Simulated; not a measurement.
Silicon, its oxide and volatile SiO: active and passive oxidation, oxide removal in vacuum and hydrogen. Inputs raised by 2 %, one at a time. Computed by a small Python program. Command: `OMP_NUM_THREADS=1 python calculate.py 3013999 3014000 out.jsonl sioeq sens`. One thread of a shared host (Intel(R) Xeon(R) Processor @ 2.30GHz), about 0.01 s of CPU time with the checks.

Ideal gases, pure solids, standard pressure 1e5 Pa; N_Si = 49.9 atoms/nm^3, N_ox = 22.1 SiO2/nm^3, masses SiO 44.085 u and O2 31.998 u.

Inputs (values chosen for the exercise, modelled on the Si-O-H system):
```
quantity                                            value       unit
dH of Si + SiO2 -> 2 SiO(g)                         690.7     kJ/mol
dS of Si + SiO2 -> 2 SiO(g)                           333  J/(mol K)
temperature T                                        1260          K
total pressure p                                     5000         Pa
oxidant fraction y                                    3.9        ppm
gas diffusivity of the oxidant at 273 K and 1e5 Pa   0.23     cm^2/s
diffusivity ratio D(SiO)/D(oxidant)                  0.63          -
boundary layer delta                                 0.25         cm
oxide thickness d                                     2.3         nm
evaporation coefficient alpha of SiO                0.009          -
```

Ambient: O2 in an inert gas.

Constants: R = 8.314462618 J/(mol K); u = 1.6605390666e-27 kg; k_B = 1.380649e-23 J/K.

Method:
- At the Si/SiO2 contact p_eq(SiO) = 1e5 Pa x exp[-(dH - T dS)/(2 R T)]. Free evaporation: flux = alpha p_eq/sqrt(2 pi M k_B T); two SiO remove one SiO2, so the oxide thins at flux/(2 N_ox).
- Wagner's model: across one boundary layer the oxidant flows in and SiO out, 2 Si + O2 -> 2 SiO, so p_SiO(surface) = 2 p_ox/ratio of diffusivities. Oxide forms when this reaches p_eq: p_c = (1/2) [D(SiO)/D(ox)] p_eq. D = D0 (T/273)^1.75 (1e5/p); etch rate when active = 2 D p_ox/(delta k_B T N_Si). The oxidant pressure at the surface is taken as zero.
- p_ox = y p.

Runs; columns: (1) input moved; (2) from; (3) to; (4) p_eq(SiO) (Pa); (5) critical pressure p_c (Pa); (6) temperature above which the surface stays bare (K); (7) time to remove the oxide in vacuum (s):
```
(1)                                                            (2)      (3)      (4)      (5)     (6)     (7)
base run                                                         -        -  0.24006  0.07562  1210.2  4.2089
dH of Si + SiO2 -> 2 SiO(g) (kJ/mol)                         690.7  704.514  0.12416  0.03911  1234.4  8.1377
temperature T (K)                                             1260   1285.2  0.45819  0.14433  1210.2  2.2272
oxidant fraction y (ppm)                                       3.9    3.978  0.24006  0.07562  1210.9  4.2089
diffusivity ratio D(SiO)/D(oxidant)                           0.63   0.6426  0.24006  0.07713  1209.5  4.2089
evaporation coefficient alpha of SiO                         0.009  0.00918  0.24006  0.07562  1210.2  4.1264
oxide thickness d (nm)                                         2.3    2.346  0.24006  0.07562  1210.2  4.2931
gas diffusivity of the oxidant at 273 K and 1e5 Pa (cm^2/s)   0.23   0.2346  0.24006  0.07562  1210.2  4.2089
```

Exponents ln(y'/y) / ln(x'/x); columns: (1) input; (2) p_eq(SiO); (3) critical pressure p_c; (4) temperature above which the surface stays bare; (5) time to remove the oxide in vacuum:
```
(1)                                                     (2)      (3)     (4)      (5)
dH of Si + SiO2 -> 2 SiO(g)                         -33.294  -33.294   1.000   33.294
temperature T                                        32.641   32.641   0.000  -32.141
oxidant fraction y                                    0.000    0.000   0.029    0.000
diffusivity ratio D(SiO)/D(oxidant)                   0.000    1.000  -0.029    0.000
evaporation coefficient alpha of SiO                  0.000    0.000   0.000   -1.000
oxide thickness d                                     0.000    0.000   0.000    1.000
gas diffusivity of the oxidant at 273 K and 1e5 Pa    0.000    0.000   0.000    0.000
```

Among the inputs moved here: p_eq(SiO) answers most in size to dH of Si + SiO2 -> 2 SiO(g) (exponent -33.294), and about equally to temperature T (+32.641); its exponent is below 0.0005 for oxidant fraction y, diffusivity ratio D(SiO)/D(oxidant), evaporation coefficient alpha of SiO, oxide thickness d, gas diffusivity of the oxidant at 273 K and 1e5 Pa. Critical pressure p_c answers most in size to dH of Si + SiO2 -> 2 SiO(g) (exponent -33.294), and about equally to temperature T (+32.641); its exponent is below 0.0005 for oxidant fraction y, evaporation coefficient alpha of SiO, oxide thickness d, gas diffusivity of the oxidant at 273 K and 1e5 Pa. Temperature above which the surface stays bare answers most in size to dH of Si + SiO2 -> 2 SiO(g) (exponent +1.000), next to oxidant fraction y (+0.029); its exponent is below 0.0005 for temperature T, evaporation coefficient alpha of SiO, oxide thickness d, gas diffusivity of the oxidant at 273 K and 1e5 Pa. Time to remove the oxide in vacuum answers most in size to dH of Si + SiO2 -> 2 SiO(g) (exponent +33.294), next to temperature T (-32.141); its exponent is below 0.0005 for oxidant fraction y, diffusivity ratio D(SiO)/D(oxidant), gas diffusivity of the oxidant at 273 K and 1e5 Pa.

Caution (all rows): real oxides go by voids that nucleate and spread, which takes longer than uniform thinning.
